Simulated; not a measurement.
Comparisons within one model: finite square well with mass mismatch (envelope functions). A value that a table varies takes the place of the one given here.

A square well of width L and depth V0, mass mw inside and mb outside, energies from the bottom of the well, c = hbar^2/2m0. k = sqrt(mw E/c), kappa = sqrt(mb (V0 - E)/c). psi and psi'/m are continuous at the walls (BenDaniel-Duke), so level n solves k L + 2 atan[(k/mw)/(kappa/mb)] = n pi.

Non-parabolic bands: mw is replaced by mw (1 + alpha_w E) and mb by mb (1 - alpha_b (V0 - E)), in k, kappa and the matching condition alike.

Constants: hbar^2/2m0 = 3.80998211 eV angstrom^2.

Inputs chosen for the exercise (near those of a GaAs well in AlAs, Gamma valley only: the X edge of AlAs, about 0.2 eV up, is left out; not measured data):
```
symbol   value                         unit      meaning
V0       0.948                         eV        barrier height
mw       0.0686                        m0        mass in the well
mb       0.145                         m0        mass in the barrier
Ls       (12, 17, 24, 33, 46, 65, 91)  angstrom  widths
L        78                            angstrom  well width
alpha_w  0.51                          1/eV      non-parabolicity in the well
alpha_b  0.45                          1/eV      non-parabolicity in the barrier
```

## Width of the well

Levels against L, beside the infinite well E1(hard) = c (pi/L)^2/mw; Pb is the probability of level 1 in the barriers; a dash marks an unbound level.

Levels:
```
L (angstrom)  bound levels  E1 (eV)  E2 (eV)  E1(hard) (eV)     Pb
12                       1   0.5051        -         3.8066  0.336
17                       1   0.3781        -         1.8967  0.215
24                       1   0.2671        -         0.9516  0.128
33                       2   0.1843   0.7470         0.5034  0.074
46                       2   0.1194   0.4891         0.2590  0.039
65                       3   0.0725   0.2948         0.1297  0.019
91                       4   0.0429   0.1730         0.0662  0.009
```

What does this show, and why?

The infinite well overestimates E1 by a factor 7.54 at 12 angstrom and 1.54 at 91 angstrom. The local exponent d ln E1/d ln L goes from -0.83 (first two rows) to -1.56 (last two), towards the -2 of hard walls, as Pb falls from 0.336 to 0.009. E2 - E1 is largest at 33 angstrom of the widths listed. Non-parabolicity, which grows with the level, already counts at a few tenths of an eV, and levels above about 0.5 eV lie beyond a parabolic band.

## Levels of description

The same well five ways. mb = mw: the barrier takes the mass of the well. psi' continuous: kappa holds mb but the condition drops the masses, k L + 2 atan(k/kappa) = n pi. The last column is measured against BenDaniel-Duke.

Levels (eV):
```
model                E1      E2      E3  E1 - E1(BDD) (meV)
infinite walls   0.0901  0.3604  0.8109                35.3
mb = mw          0.0627  0.2478  0.5425                 7.9
BenDaniel-Duke   0.0548  0.2218  0.5039                 0.0
psi' continuous  0.0695  0.2722  0.5832                14.7
non-parabolic    0.0592  0.2196  0.4480                 4.4
```

What can be read from the table?

Hard walls put E1 35.3 meV too high. Ignoring the mass step moves it by +7.9 meV and the wrong matching by +14.7 meV: with mb/mw = 2.11, continuity of psi'/m lets the slope outside be 2.11 times the slope inside, which acts like a softer wall. Non-parabolicity shifts E1 by +4.4 meV, the balance of a heavier mass in the well, which lowers it, and a lighter mass deep in the barrier, which hardens the wall. Among the finite wells the largest departure in E1 is that of the model 'psi' continuous'.

## What each parameter does

Parabolic bands. Pb is the probability of level 1 in the barriers, (A^2/kappa)/(A^2/kappa + L/2 + sin(kL)/(2k)) with A = cos(kL/2). Each row changes one parameter from the base and keeps the others.

Results:
```
case             E1 (eV)  bound levels      Pb  V0 - E1 (eV)
base              0.0548             4  0.0125        0.8932
L = 86 angstrom   0.0470             4  0.0100        0.9010
V0 = 1.09 eV      0.0564             4  0.0106        1.0336
mw = 0.0617 m0    0.0582             4  0.0143        0.8898
mb = 0.1812 m0    0.0523             4  0.0128        0.8957
```

What does this show?

The largest shifts from the base row, up to three for each result and ties (the steps differ in size, so this ranks the rows, not the parameters). E1 (eV): L -0.0078, mw +0.0034, mb -0.0025. bound levels: unchanged at the printed digits by L, V0, mw and mb. Pb: L -0.0026, V0 -0.0019, mw +0.0017. V0 - E1 (eV): V0 +0.1404, L +0.0078, mw -0.0034.

Run: a small program, `OMP_NUM_THREADS=1 python calculate.py 1280515 1280516 out.jsonl`; Intel(R) Xeon(R) Processor @ 2.30GHz, one thread, shared host; about 0.01 s of CPU time with all checks.
